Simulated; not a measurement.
# Interface traps by the conductance method, a continuum of levels: two studies

MOS capacitor on an n-type substrate; psi is the band bending, negative in depletion; only majority carriers are counted. The traps exchange electrons with the conduction band; their admittance lies in parallel with Cd, and that pair in series with Cox and Rs. w = 2 pi f.

Values chosen for this exercise; band and dielectric values those of a made-up semiconductor: temperature T = 300 K; relative permittivity eps_r = 11.5; donor density Nd = 3.3e16 cm^-3; equivalent oxide thickness EOT = 2.5 nm; band bending psi ps = -0.189 V; capture cross-section for electrons sn = 8.4e-17 cm^2; thermal velocity vth = 2.1e7 cm/s; interface trap density Dit = 1.3e11 cm^-2 eV^-1; series resistance times area Rs = 0.01 ohm cm^2.

Constants: q = 1.602176634e-19 C, kB = 1.380649e-23 J/K, Vt = kB T/q, eps0 = 8.8541878128e-14 F/cm where lengths are in cm. Results are converted to the units shown.

Each table varies one quantity; the others keep the values above.

## Sensitivity to the trap density

At the peak frequency, f = 12260 Hz. Cox = 3.9 eps0/EOT, LD = sqrt(eps0 eps_r Vt/(q Nd)), u = psi/Vt, Cd = (eps0 eps_r/(sqrt(2) LD)) |exp(u) - 1|/sqrt(exp(u) - u - 1); ns = Nd exp(u); tau = 1/(sn vth ns), Cit = q Dit (Dit per eV). With x = w tau: Gp/w = Cit ln(1 + x^2)/(2 x), Cp = Cd + Cit arctan(x)/x. Z = Rs + 1/(i w Cox) + 1/(Gp + i w Cp); the bridge reads 1/Z = Gm + i w Cm. Ignoring Rs: Gp/w = w Cox^2 Gm/[Gm^2 + w^2 (Cox - Cm)^2].

Sensitivity to the trap density:
```
Dit (cm^-2 eV^-1)   Cit/Cox  Gp/w (nF/cm^2)  Cm (nF/cm^2)  Gm/w (nF/cm^2)
5.1e9              5.916e-4          0.3288         117.8          0.2858
1.3e10             0.001508          0.8381         118.4          0.7113
3.3e10             0.003828           2.127         119.9           1.785
8.5e10             0.009860           5.480         123.8           4.553
2.2e11              0.02552           14.18         133.8           11.58
5.6e11              0.06496           36.10         158.6           28.32
1.4e12               0.1624           90.25         217.6           64.29
3.6e12               0.4176           232.1         355.6           130.1
```

Gp/w is proportional to Dit, while the reading Gm/w rises from 0.286 to 130 nF/cm^2, as Dit^(0.97) between the first two rows and Dit^(0.75) between the last two.

## Admittance against frequency

Same model as above.

Results:
```
f (Hz)         x  Gp/w (nF/cm^2)  Cp (nF/cm^2)  Cm (nF/cm^2)  Gm/w (nF/cm^2)  extracted Gp/w (nF/cm^2)
150     0.024228         0.25224        149.18        134.64         0.20563                   0.25245
330     0.053302         0.55431        149.16        134.63         0.45189                   0.55477
720      0.11629          1.2030        149.09        134.57         0.98083                    1.2040
1600     0.25843          2.6053        148.74        134.28          2.1252                    2.6075
3400     0.54917          4.9985        147.40        133.20          4.0847                    5.0031
7300      1.1791          7.6965        143.68        130.17          6.3221                    7.7060
16000     2.5843          8.2144        138.04        125.53          6.8051                    8.2335
34000     5.4917          6.5217        133.63        121.86          5.4534                    6.5598
1.6e5     25.843          2.6216        129.59        118.47          2.3322                    2.7903
3.5e5     56.532          1.4866        128.93        117.92          1.5494                    1.8521
```

Estimate the missing row, f = 74000 Hz.

Computed row:
```
f (Hz)       x  Gp/w (nF/cm^2)  Cp (nF/cm^2)  Cm (nF/cm^2)  Gm/w (nF/cm^2)  extracted Gp/w (nF/cm^2)
74000   11.953          4.3293        130.95        119.61          3.6784                    4.4090
```

With this row back in the table: Gp/w goes from 0.252 through a maximum of 8.21 (at f = 16000 Hz among the rows listed) to 1.49 nF/cm^2; the exact peak is 8.38 nF/cm^2 at 12300 Hz. Cp falls from 149 towards Cd = 128 nF/cm^2 as the traps cease to follow. Among the rows the measured Gm/w is largest at 16000 Hz. In the last row the extracted value is 25 % above the true one: the loss in Rs grows with frequency and passes for traps.

A small program, `OMP_NUM_THREADS=1 python calculate.py 2030046 2030047 out.jsonl`; Intel Xeon 2.30GHz, shared host, one thread, about 0.01 s.

Timing: the run behind this took under 0.01 s (wall time) on one thread of Intel Xeon at 2.3 GHz. The machine was shared with other jobs.
